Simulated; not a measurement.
# From one set of inputs to another, one input at a time

Model: diffusion-limited precipitation (Ham) of oxygen in silicon, with curvature and internal gettering. Computed by a small Python program. Command: `OMP_NUM_THREADS=1 python calculate.py 3026456 3026457 out.jsonl oxyprecip ladder`. One thread of a shared host (Intel(R) Xeon(R) Processor @ 2.30GHz), about 0.02 s of CPU time with the checks.

N equal spheres grow from a supersaturated solution; each draws the steady flux of an isolated sphere, and the matrix concentration C falls as they grow.

The inputs printed are set A. Inputs not listed in the table keep their values of set A, so the rows need not describe a real material.

Inputs (values chosen for the exercise, modelled on interstitial oxygen and iron in Czochralski silicon):
```
quantity,value,unit
oxygen concentration C0,6.8e+17,1/cm^3
solubility prefactor,7.4e+22,1/cm^3
solubility energy,1.53,eV
diffusion prefactor,0.15,cm^2/s
diffusion energy,2.52,eV
oxygen density in the precipitate C_p,4.6e+22,1/cm^3
interface energy gamma,0.29,J/m^2
precipitate density N,7.6e+11,1/cm^3
starting radius r0,2.8,nm
temperature T,925,C
time t,7.6,h
```

Constants: k_B = 8.617333262e-05 eV/K; k_B = 1.380649e-23 J/K.

Method:
- C* and D are prefactor x exp(-energy/(k_B T)); S = C0/C*; capillary length l = 2 gamma/(C_p k_B T); critical radius r_c = l/ln S (strain ignored).
- Temperatures in kelvin are T(C) + 273.15.
- Final radius without curvature: r_f = (r0^3 + 3 (C0 - C*)/(4 pi N C_p))^(1/3); time constant tau = 1/(4 pi N D r_f). Early law: r^2 = r0^2 + 2 D t (C0 - C*)/C_p.
- dr/dt = D (C - C* exp(l/r))/(C_p r), C = C0 - (4 pi/3) N C_p (r^3 - r0^3), integrated adaptively (tolerance 1e-10); oxygen precipitated = C0 - C, its share of the excess = (C0 - C)/(C0 - C*).

Each row keeps all changes above it:
```
input moved,from,to,radius r (nm),oxygen precipitated (1/cm^3),time constant tau (h)
set A,-,-,14.283,4.2345e+17,4.681
solubility prefactor (1/cm^3) and solubility energy (eV),"7.4e+22, 1.53","9.8e+22, 1.51",14.121,4.0914e+17,4.721
precipitate density N (1/cm^3),7.6e+11,8.5e+10,16.655,7.5312e+16,20.368
interface energy gamma (J/m^2),0.29,0.25,16.662,7.5398e+16,20.368
starting radius r0 (nm),2.8,5.3,17.216,8.1137e+16,20.346
time t (h),7.6,28,28.080,3.6018e+17,20.346
temperature T (C),925,1000,32.704,5.7046e+17,4.992
```

Radius r goes from 14.3 to 32.7, a factor 2.29 in all. The largest single move comes from time t (a factor 1.63). Oxygen precipitated goes from 4.23e17 to 5.70e17, a factor 1.35 in all. The largest single move comes from precipitate density N (a factor 0.184), but it runs against the net change; the largest move in the direction of the net change is time t (a factor 4.44). Time constant tau goes from 4.68 to 4.99, a factor 1.07 in all. The largest single move comes from precipitate density N (a factor 4.31), and temperature T works against it (a factor 0.245). The single moves hold for this order of the switches; the total does not depend on the order.

Extremes, crossings and ranges named in words are read from the listed rows.
